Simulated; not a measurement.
# Gas equilibrium in the Si-H-Cl system over solid silicon: deposition, etching and selectivity, step by step

A worked calculation. Computed by a small Python program that keeps every step. Command: `OMP_NUM_THREADS=1 python calculate.py 3018095 3018096 out.jsonl sicl walk`. One thread of a shared host (Intel(R) Xeon(R) Processor @ 2.30GHz), about 0.5 s of CPU time with the checks. Intermediate numbers are printed to about 5 digits and carried at full precision; extremes and crossings named in words are read from the listed rows.

Ideal gas over pure silicon; species H2, HCl, SiCl4, SiHCl3, SiH2Cl2, SiCl2; Cl2 and SiH4 are negligible. Pressures in bar.

Inputs (values chosen for the exercise, modelled on the Si-H-Cl system):

| quantity | value | unit |
|---|---|---|
| temperature T | 990 | K |
| pressure p | 1 | bar |
| source per H2 in the feed y_s | 0.029 | - |
| HCl per H2 in the feed y_h | 0.0015 | - |
| start: log10 p(HCl)/bar | 1.5 | - |
| largest number of steps | 6 | - |

Silicon source: SiH2Cl2.

dH of formation from Si, H2, Cl2 (kJ/mol): HCl -94.84, SiCl4 -660.6, SiHCl3 -498, SiH2Cl2 -326.1, SiCl2 -171.8

dS of formation (J/(mol K)): HCl 6.05, SiCl4 -125, SiHCl3 -105, SiH2Cl2 -91.1, SiCl2 37

Constants: R = 8.314462618 J/(mol K).

## Equilibrium constants

K_i = exp[-(dH_i - T dS_i)/(R T)]. Eliminating Cl2 with HCl, a species SiH_a Cl_c has p = K_i K_HCl^(-c) p(HCl)^c p(H2)^((a - c)/2) =: Q_i p(HCl)^c p(H2)^((a - c)/2).

log10 K_i: HCl 5.320, SiCl4 28.325, SiHCl3 20.791, SiH2Cl2 12.447, SiCl2 10.997

log10 Q_i: SiCl4 7.0453, SiHCl3 4.8309, SiH2Cl2 1.8072, SiCl2 0.3572

## Ratios in the feed

Per H2: Cl = 2 y_s + y_h, H = 2 + 2 y_s + y_h, Si = y_s. Cl/H is conserved; Si/Cl is not.

Cl/H = 0.028891

Si/Cl in the feed = 0.48739

## Solving for the gas

Two unknowns: for a trial p(HCl), p(H2) follows from the sum of pressures = p; the residual is r = log10[(sum c p)/(2 p(H2) + sum a p)] - log10(Cl/H), the sums running over all species with c chlorine and a hydrogen atoms, HCl included. Newton steps in log10 p(HCl) with a backward difference of 1e-6; where no p(H2) fits (a dash) the trial is lowered by 0.5 and later steps stay below it, by halving; the larger root for p(H2) is taken; stop at |r| < 1e-10.

Iteration:

| step | log10 p(HCl) | p(H2) (bar) | residual r |
|---|---|---|---|
| 1 | 1.5 | - | - |
| 2 | 1.0 | - | - |
| 3 | 0.5 | - | - |
| 4 | 0.0 | - | - |
| 5 | -0.5 | - | - |
| 6 | -1.0 | - | - |

partial pressures (bar): H2 0, HCl 0, SiCl4 0, SiHCl3 0, SiH2Cl2 0, SiCl2 0

converged (1 yes, 0 no) = 0

Not converged within the cap (the zero pressures are placeholders, not results): the start lies far too high, where HCl and the chlorosilanes alone exceed the total pressure, and the steps were spent walking down.

Reruns converge with start: log10 p(HCl)/bar = -2.0; or with largest number of steps = 60.
